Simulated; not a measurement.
# Changing the depletion charge N_d

Model: low-temperature mobility of a two-dimensional electron gas with static screening. Computed by a small Python program. Command: `OMP_NUM_THREADS=1 python calculate.py 3010990 3010991 out.jsonl twodeg sweep`. One thread of a shared host (Intel(R) Xeon(R) Processor @ 2.30GHz), about 0.06 s of CPU time with the checks.

One subband is filled, the gas is degenerate and scatters at the Fermi circle; one permittivity serves on both sides of the interface. All formulas are in SI units, masses times m_0. Piezoelectric and polar phonons are left out, and n_s is taken as set by a gate, independent of N_i.

Inputs (values chosen for the exercise, modelled on a GaAs heterojunction): in-plane mass m = 0.0661 m_0; mass across the layer m_z = 0.0693 m_0; permittivity eps = 12.9; valley degeneracy g_v = 1; sheet density n_s = 7.8e+12 1/cm^2; roughness height Delta = 0.34 nm; correlation length Lambda = 1.8 nm; remote charge density N_i = 1.7e+12 1/cm^2; distance d of the charges from the interface = 4.5 nm; density rho = 5320 kg/m^3; sound velocity v_l = 5300 m/s; deformation potential D_A = 11 eV; temperature T = 60 K.

Wave function: ideal sheet. Roughness spectrum: Gaussian.

Constants: m_0 = 9.1093837015e-31 kg; e = 1.602176634e-19 C; eps_0 = 8.8541878128e-12 F/m; hbar = 1.054571817e-34 J s; k_B = 1.380649e-23 J/K.

Method:
- k_F = sqrt(2 pi n_s/g_v); E_F = hbar^2 k_F^2/(2 m); q_TF = g_v m e^2/(2 pi eps eps_0 hbar^2); Fang-Howard parameter b = [12 m_z e^2 (N_d + 11 n_s/32)/(eps eps_0 hbar^2)]^(1/3), mean depth 3/b; effective field F = e (N_d + n_s/2)/(eps eps_0).
- Form factors of a sheet of zero thickness: G(q) = 1, P(q) = exp(-q d). Dielectric function eps(q) = 1 + q_TF G(q)/q, with q = 2 k_F sin(theta/2).
- Roughness: <|U|^2> = (e F)^2 S(q), S = pi Delta^2 Lambda^2 exp(-q^2 Lambda^2/4).
- 1/tau_t = (m/(pi hbar^3)) int_0^pi (1 - cos theta) <|U|^2>/eps(q)^2 dtheta; the quantum rate 1/tau_q drops the factor (1 - cos theta); 200 Gauss-Legendre points in s with theta = pi s^2, s from 0 to 1; mu = e tau_t/m.
- Remote charges: <|U|^2> = N_i [e^2 P(q)/(2 eps eps_0 q)]^2.
- Unscreened deformation potential in equipartition: 1/tau = m D_A^2 k_B T I/(rho v_l^2 hbar^3), I = int |psi|^4 dz = 3 b/16 for the Fang-Howard function (used for both wave-function options); mu = e tau/m. Bloch-Grueneisen temperature T_BG = 2 hbar v_l k_F/k_B.
- At the Fermi circle the rates add, so 1/mu is the sum; sheet resistance 1/(n_s e mu); mean free path hbar k_F mu/e; the quantum time adds the rates 1/tau_q, with the isotropic acoustic rate e/(m mu).

One run for each value; columns: (1) depletion charge N_d (1/cm^2); (2) roughness mobility (cm^2/(V s)); (3) mean depth (nm); (4) acoustic mobility (cm^2/(V s)); (5) effective field F (MV/cm); (6) mobility mu (cm^2/(V s)); (7) remote-charge mobility (cm^2/(V s)):
```
(1)         (2)    (3)        (4)     (5)    (6)        (7)
1.00e+10  24552  4.032  2.157e+05  0.5485  20783  3.636e+05
2.30e+10  24389  4.025  2.154e+05  0.5503  20663  3.636e+05
5.10e+10  24045  4.011  2.147e+05  0.5542  20409  3.636e+05
1.20e+11  23226  3.978  2.129e+05  0.5639  19801  3.636e+05
2.60e+11  21689  3.914  2.095e+05  0.5835  18646  3.636e+05
5.90e+11  18618  3.778  2.022e+05  0.6298  16285  3.636e+05
1.30e+12  13881  3.538  1.893e+05  0.7294  12489  3.636e+05
3.00e+12   7884  3.143  1.682e+05  0.9679   7378  3.636e+05
```

What does the table show, and why?

Over the rows, roughness mobility (cm^2/(V s)) falls from 24600 to 7880 (exponent d ln y / d ln x -0.0080 between the first rows and -0.68 between the last); mean depth (nm) falls from 4.03 to 3.14 (exponent d ln y / d ln x -0.0019 between the first rows and -0.14 between the last); acoustic mobility (cm^2/(V s)) falls from 216000 to 168000 (exponent d ln y / d ln x -0.0019 between the first rows and -0.14 between the last). Depletion charge adds to the field in full, the gas itself by half; it thins the layer, which raises int |psi|^4 dz and with it the phonon rate.

Caution (all rows): E_F exceeds 100 meV in a band of small mass, where non-parabolicity and upper valleys, left out here, matter. Caution (all rows): E_F exceeds 1.1 (hbar^2 e^2 F^2/2 m_z)^(1/3), of the order of the first subband spacing (1.75 times that in a triangular well, less with self-consistent band bending), so a second subband may fill. Caution (all rows): T is not well above T_BG, where phonon scattering freezes out faster than equipartition says; the acoustic mobility is a lower bound.
